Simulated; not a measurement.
# Worked calculation: p-channel MOS with a buried SiGe layer: buried and surface channels

A small program, `OMP_NUM_THREADS=1 python calculate.py 2042091 2042092 out.jsonl`; Intel Xeon 2.30GHz, shared host, one thread, about 0.03 s. Printed values are rounded.

Gate, insulator, undoped silicon cap (tc), undoped SiGe layer (tw), n-type body with full ionisation. One permittivity for all semiconductor layers. u is the upward band bending at the top of the SiGe layer, where the buried holes p2 sit as a sheet; the surface holes p1 sit at the insulator. Each sheet is one two-dimensional band: p = D Vt ln(1 + exp(eta)), D = m m0 q/(pi hbar^2). E0 = Eg - Vt ln(Nc/Nd) is the height of the Fermi level above the valence edge in the neutral body. Cox = eps0 eox/tox.

Inputs (values chosen for the exercise); band and dielectric values close to those of silicon: temperature T = 200 K; band gap Eg = 1.1 eV; relative permittivity eps_r = 11.6; conduction-band density of states at T Nc = 1.52e19 cm^-3; relative permittivity of the gate insulator (close to silicon dioxide) eox = 3.9; insulator thickness tox = 3.8 nm; donor density of the body below the channel Nd = 8.8e16 cm^-3; flat-band voltage Vfb = 0.08 V; germanium fraction of the buried layer x = 0.21; valence-band offset per unit of x kv = 0.81 eV; silicon cap thickness tc = 5 nm; thickness of the SiGe layer tw = 9.3 nm; density-of-states mass of holes at the surface m1 = 0.56 m0; density-of-states mass of holes in the SiGe m2 = 0.26 m0; hole mobility at the surface u1 = 83 cm^2/(V s); hole mobility in the SiGe u2 = 170 cm^2/(V s); quantisation energy, taken equal in both channels Eq = 0.06 eV; gate voltage Vg = -1.5 V.

Constants: q = 1.602176634e-19 C, kB = 1.380649e-23 J/K, hbar = 1.054571817e-34 J s, m0 = 9.1093837015e-31 kg, Vt = kB T/q, eps0 = 8.8541878128e-14 F/cm where lengths are in cm. Results are converted to the units shown.

Range of the model: Fixed quantisation energies and sheet charges are rough: real levels rise with the field, and thin caps let the two channels merge.

## Starting value

u = 0.96 V.

u at the start = 0.96 V

## Iteration 1: new u

Depletion below the SiGe: u - Vt = q Nd W^2/(2 eps0 eps_r) + q Nd W tw/(eps0 eps_r); N_dep = Nd W; eta2 = (u + kv x - Eq - E0)/Vt; us = u + q (N_dep + p2) tc/(eps0 eps_r); eta1 = (us - Eq - E0)/Vt; Vg = Vfb - us - q (N_dep + p1 + p2)/Cox. Newton step u(new) = u - (Vg(u) - Vg)/s, s = dVg/du by central differences over 1e-6 V.

W = 108.267 nm
N_dep = 9.52753e11 cm^-2
p2 = 6.45628e12 cm^-2
us = 1.53788 V
p1 = 1.09167e14 cm^-2
Vg(u) = -22.0115 V
s = -409.168
u after iteration 1 = 0.909870 V

## Iteration 2: new u

As before.

W = 105.119 nm
N_dep = 9.25047e11 cm^-2
p2 = 1.83288e12 cm^-2
us = 1.12498 V
p1 = 1.27517e13 cm^-2
Vg(u) = -3.77951 V
s = -268.537
u after iteration 2 = 0.901382 V

## Course of the iteration

Stop when the step is below 1e-10 V, or after 40 iterations.

Course of the iteration:
```
iteration  u before the step (V)  step (V)
1                           0.96   -0.0501
2                       0.909870  -8.49e-3
3                       0.901382  -3.44e-3
4                       0.897938  -1.42e-3
5                       0.896518  -2.26e-4
6                       0.896292  -4.97e-6
7                       0.896287  -2.34e-9
8                       0.896287   < 1e-14
```

Converged in 8 iterations.

## Hole sheets and mean mobility

converged u = 0.896287 V

Depletion below the SiGe: u - Vt = q Nd W^2/(2 eps0 eps_r) + q Nd W tw/(eps0 eps_r); N_dep = Nd W; eta2 = (u + kv x - Eq - E0)/Vt; us = u + q (N_dep + p2) tc/(eps0 eps_r); eta1 = (us - Eq - E0)/Vt; Vg = Vfb - us - q (N_dep + p1 + p2)/Cox. Share p2/(p1 + p2); mean mobility (u1 p1 + u2 p2)/(p1 + p2); field in the cap q (N_dep + p2)/(eps0 eps_r).

p2 = 1.05375e12 cm^-2
p1 = 1.03471e12 cm^-2
share in the SiGe = 50.4559 %
mean mobility = 126.897 cm^2/(V s)
field in the cap = 0.307486 MV/cm
drop across the cap = 0.153743 V

The drop across the cap is 0.904 of the offset kv x = 0.170 eV, so the surface is the shallower well for holes.
